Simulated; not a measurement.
Silicon, its oxide and volatile SiO: active and passive oxidation, oxide removal in vacuum and hydrogen. From one set of inputs to another, one input at a time. Computed by a small Python program. Command: `OMP_NUM_THREADS=1 python calculate.py 3008722 3008723 out.jsonl sioeq ladder`. One thread of a shared host (Intel(R) Xeon(R) Processor @ 2.30GHz), about 0.01 s of CPU time with the checks.

Ideal gases, pure solids, standard pressure 1e5 Pa; N_Si = 49.9 atoms/nm^3, N_ox = 22.1 SiO2/nm^3, masses SiO 44.085 u and O2 31.998 u.

The inputs printed are set A. Inputs not listed in the table keep their values of set A, so the rows need not describe a real material.

Inputs (values chosen for the exercise, modelled on the Si-O-H system): dH of Si + SiO2 -> 2 SiO(g) = 689.8 kJ/mol; dS of Si + SiO2 -> 2 SiO(g) = 332 J/(mol K); temperature T = 1380 K; total pressure p = 1000 Pa; oxidant fraction y = 73 ppm; gas diffusivity of the oxidant at 273 K and 1e5 Pa = 0.88 cm^2/s; diffusivity ratio D(SiO)/D(oxidant) = 0.71; boundary layer delta = 1.4 cm; oxide thickness d = 0.78 nm; evaporation coefficient alpha of SiO = 0.016.

Ambient: H2O in hydrogen.

Constants: R = 8.314462618 J/(mol K); u = 1.6605390666e-27 kg; k_B = 1.380649e-23 J/K.

Method:
- At the Si/SiO2 contact p_eq(SiO) = 1e5 Pa x exp[-(dH - T dS)/(2 R T)]. Free evaporation: flux = alpha p_eq/sqrt(2 pi M k_B T); two SiO remove one SiO2, so the oxide thins at flux/(2 N_ox).
- Wagner's model: across one boundary layer the oxidant flows in and SiO out, Si + H2O -> SiO + H2, so p_SiO(surface) = p_ox/ratio of diffusivities. Oxide forms when this reaches p_eq: p_c = [D(SiO)/D(ox)] p_eq. D = D0 (T/273)^1.75 (1e5/p); etch rate when active = D p_ox/(delta k_B T N_Si). The oxidant pressure at the surface is taken as zero.
- p_ox = y p.

Each row keeps all changes above it; columns: (1) input moved; (2) from; (3) to; (4) critical pressure p_c (Pa); (5) etch rate at min(p_ox, p_c) (nm/min); (6) time to remove the oxide in vacuum (s):
```
(1)                                       (2)    (3)     (4)     (5)      (6)
set A                                       -      -  2.9337   49.35  0.04882
dS of Si + SiO2 -> 2 SiO(g) (J/(mol K))   332    340  4.7463   49.35  0.03017
oxidant fraction y (ppm)                   73     62  4.7463   41.91  0.03017
oxide thickness d (nm)                   0.78    2.9  4.7463   41.91  0.11219
boundary layer delta (cm)                 1.4   0.21  4.7463  279.41  0.11219
diffusivity ratio D(SiO)/D(oxidant)      0.71   0.61  4.0778  279.41  0.11219
total pressure p (Pa)                    1000  10000  4.0778  279.41  0.11219
temperature T (K)                        1380   1410  7.7301  283.96  0.05982
```

Where does the difference come from?

Critical pressure p_c goes from 2.93 to 7.73, a factor 2.63 in all. The largest single move comes from temperature T (a factor 1.90), and diffusivity ratio D(SiO)/D(oxidant) works against it (a factor 0.859). Etch rate at min(p_ox, p_c) goes from 49.3 to 284, a factor 5.75 in all. The largest single move comes from boundary layer delta (a factor 6.67). Time to remove the oxide in vacuum goes from 0.0488 to 0.0598, a factor 1.23 in all. The largest single move comes from oxide thickness d (a factor 3.72), and temperature T works against it (a factor 0.533). The single moves hold for this order of the switches; the total does not depend on the order.

Caution (all rows): real oxides go by voids that nucleate and spread, which takes longer than uniform thinning.

Extremes, crossings and ranges named in words are read from the listed rows.
